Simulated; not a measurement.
Worked calculation: transient enhanced diffusion after implantation: plus-n interstitials, dissolving clusters and loss to the surface. Computed by a small Python program that keeps every step. Command: `OMP_NUM_THREADS=1 python calculate.py 3011938 3011939 out.jsonl ted walk`. One thread of a shared host (Intel(R) Xeon(R) Processor @ 2.30GHz), about 0.01 s of CPU time with the checks. Intermediate numbers are printed to about 6 digits and carried at full precision; extremes and crossings named in words are read from the listed rows.

The implant leaves n Q interstitials in clusters at depth R_p. While clusters last they hold the free interstitials at a supersaturation S = C_I/C_I*; interstitials drain to the surface, and the part f_I of the dopant diffusion that uses interstitials speeds up in proportion to S.

Inputs (values chosen for the exercise, modelled on boron in silicon):
```
quantity                                        value      unit
dopant prefactor D0                              1.03    cm^2/s
dopant activation energy E                       3.49        eV
interstitial share f_I of the diffusion          0.95         -
prefactor of D_I C_I*                         1.7e+26  1/(cm s)
activation energy of D_I C_I*                       5        eV
prefactor S0 of the supersaturation           7.7e-05         -
energy E_S of the supersaturation                 1.5        eV
implant dose Q                                1.1e+14    1/cm^2
interstitials kept per ion n                        2         -
depth of the damage R_p                            82        nm
surface recombination length L_s                  1.8        nm
starting width of the dopant profile sigma_0      3.6        nm
anneal (peak) temperature T                       875         C
ramp rate                                          50       C/s
```

Anneal: spike.

Constants: k_B = 8.617333262e-05 eV/K.

## Rates at the anneal temperature

D* = D0 exp(-E/(k_B T)); D_I C_I* = P0 exp(-E_I/(k_B T)); S = 1 + S0 exp(E_S/(k_B T)); flux to the surface J = D_I C_I* (S - 1)/(R_p + L_s); D/D* = f_I S + (1 - f_I)/S, taking vacancies as depleted to 1/S. 1 nm = 1e-7 cm. Temperatures in kelvin are T(C) + 273.15.

equilibrium diffusivity D* = 4.93812e-16 cm^2/s

D_I C_I* = 19189.5 1/(cm s)

supersaturation S = 296.601

flux J = 6.76902e+11 1/(cm^2 s)

enhancement D/D* = 281.771

## Duration and total effect at this temperature

The clusters last tau = n Q/J. If they dissolve fully at this T, the extra budget is (D/D* - 1) D* tau.

duration tau = 325.010 s

extra budget if complete = 4.50622e-11 cm^2

For f_I S well above 1 this is f_I n Q (R_p + L_s) D*/(D_I C_I*) = 4.51e-11 cm^2, which does not depend on S.

## The anneal

Spike: T rises from 600 C to the peak at the ramp rate and falls back at a third of that rate, without hold. Trapezoid rule with 4000 equal temperature steps each way. Integrate dN/dt = -J while N > 0 from N = n Q, and d(Dt)/dt = D* (D/D*) while N > 0, D* afterwards; sigma^2 = sigma_0^2 + 2 (Dt).

budget (Dt) with the transient = 5.78751e-13 cm^2

budget without it = 1.21853e-15 cm^2

share of interstitials left = 0.992428

final width sigma = 11.3450 nm

width without the transient = 3.63369 nm

99 % of the interstitials remain and will act in later steps. The budget is 475 times the equilibrium one. Caution: a constant S is a simplification: real clusters ripen, so S falls during the anneal; extrinsic diffusion, dopant clustering and the effect of the surface on the dopant profile are ignored.

## Complete anneals at different temperatures

Each row is isothermal and lasts just tau = n Q/J; total budget D* (D/D*) tau, equilibrium part D* tau; sigma^2 = sigma_0^2 + 2 (Dt).

Removing all clusters:
```
T (C)        S      tau (s)  total budget (cm^2)  equilibrium part (cm^2)  sigma (nm)
700    4516.81  1.88205e+05          7.01306e-10              1.63438e-13     374.532
750    1885.13  2.44817e+04          2.90996e-10              1.62488e-13     241.272
800     853.83  3.85118e+03          1.31106e-10              1.61632e-13     161.969
850     415.25  7.14271e+02          6.34557e-11              1.60856e-13     112.712
900     214.99  1.52935e+02          3.27091e-11              1.60149e-13      80.962
950     117.68  3.71426e+01          1.78312e-11              1.59503e-13      59.826
1000     67.72  1.00813e+01          1.02234e-11              1.58909e-13      45.361
1050     40.80  3.01969e+00          6.13826e-12              1.58363e-13      35.222
1100     25.65  9.87499e-01          3.84709e-12              1.57858e-13      27.971
```

tau falls by a factor 190000 from the first row to the last, with an activation energy near E_I - E_S = 3.50 eV. The total budget goes from 7.01e-10 to 3.85e-12 cm^2: a hotter anneal gives less diffusion, as D*/(D_I C_I*) falls with an energy E_I - E = 1.51 eV. This is why damage is removed hot and fast.

Checks made by the program: equilibrium budget against adaptive quadrature (relative difference 4e-07).
